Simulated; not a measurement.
Thermal, flicker and telegraph noise of a field-effect transistor. Changing the length L. Computed by a small Python program. Command: `OMP_NUM_THREADS=1 python calculate.py 3007581 3007582 out.jsonl noise sweep`. One thread of a shared host (Intel(R) Xeon(R) Processor @ 2.30GHz), about 0.01 s of CPU time with the checks.

Strong inversion, threshold roll-off and channel-length modulation left out; noise sources are uncorrelated and are given as one-sided spectral densities. The drain voltage is 50 mV.

Inputs (values chosen for the exercise, modelled on a silicon n-channel):

| quantity | value | unit |
|---|---|---|
| width W | 0.36 | micrometre |
| electrical oxide thickness t | 1.3 | nm |
| mobility mu | 340 | cm^2/(V s) |
| overdrive V_ov | 0.4 | V |
| oxide trap density N_t | 5.2e+17 | 1/(eV cm^3) |
| oxide barrier phi | 1.9 | eV |
| oxide mass m_ox | 0.38 | m_0 |
| frequency f | 60 | Hz |
| temperature T | 200 | K |

Operating region: linear. Flicker model: number fluctuation.

Constants: eps_0 = 8.8541878128e-12 F/m; hbar = 1.054571817e-34 J s; m_0 = 9.1093837015e-31 kg; e = 1.602176634e-19 C; k_B = 8.617333262e-05 eV/K; k_B = 1.380649e-23 J/K.

Method:
- C_ox = 3.9 eps_0/t; I = mu C_ox (W/L) V_ov V_D; g_m = I/V_ov; g_d0 = I/V_D.
- Tunnelling length lambda = hbar/(2 sqrt(2 m_ox phi)); flat-band noise S_Vfb = e^2 k_B T lambda N_t/(W L C_ox^2 f). S_I = g_m^2 S_Vfb.
- Thermal: S_I = 4 k_B T g_d0; input-referred S_V = S_I/g_m^2; corner f_c where flicker equals thermal.
- Total input noise from 1 Hz to f_c: sqrt(S_V,thermal [f_c ln(f_c/1 Hz) + f_c - 1 Hz]).
- Active traps per decade of time constant: N_dec = N_t k_B T W L lambda ln(10); a single trap at the interface shifts the threshold by e/(W L C_ox) and the current by g_m times that; tunnelling depth for frequency f, z = lambda ln(1/(2 pi f tau_0)), tau_0 = 1e-10 s.

One run for each value:

| length L (nm) | corner frequency f_c (Hz) | input-referred thermal noise (nV/sqrt(Hz)) | g_m (microsiemens) | traps per decade | threshold step of one trap (mV) |
|---|---|---|---|---|---|
| 15 | 8.506e+07 | 9.0 | 1.084e+03 | 1.280e-02 | 1.117e+00 |
| 31 | 1.992e+07 | 13.0 | 5.244e+02 | 2.645e-02 | 5.405e-01 |
| 64 | 4.672e+06 | 18.7 | 2.540e+02 | 5.461e-02 | 2.618e-01 |
| 130 | 1.132e+06 | 26.6 | 1.250e+02 | 1.109e-01 | 1.289e-01 |
| 270 | 2.625e+05 | 38.3 | 6.021e+01 | 2.304e-01 | 6.205e-02 |
| 570 | 5.891e+04 | 55.7 | 2.852e+01 | 4.864e-01 | 2.939e-02 |
| 1200 | 1.329e+04 | 80.8 | 1.355e+01 | 1.024e+00 | 1.396e-02 |
| 2400 | 3.323e+03 | 114.2 | 6.773e+00 | 2.048e+00 | 6.981e-03 |
| 5000 | 7.655e+02 | 164.9 | 3.251e+00 | 4.266e+00 | 3.351e-03 |

Describe and explain the trends.

Over the rows, corner frequency f_c (Hz) falls from 8.51e7 to 766 (exponent d ln y / d ln x about -2.0 throughout); input-referred thermal noise (nV/sqrt(Hz)) rises from 9.03 to 165 (exponent d ln y / d ln x about 0.50 throughout); g_m (microsiemens) falls from 1080 to 3.25 (exponent d ln y / d ln x about -1.0 throughout). The exponent of corner frequency f_c stays at -2: without velocity saturation the corner scales with L like f_T.

Caution (rows 15.0, 31.0, 64.0, 130, 270, 570): fewer than one trap per decade of time constant is active, so one device shows telegraph steps and the 1/f law is only a mean over many devices. Caution (all rows): the probed depth exceeds the electrical oxide thickness, so in a plain SiO2 film traps would exchange with the gate and the 1/f law flattens.
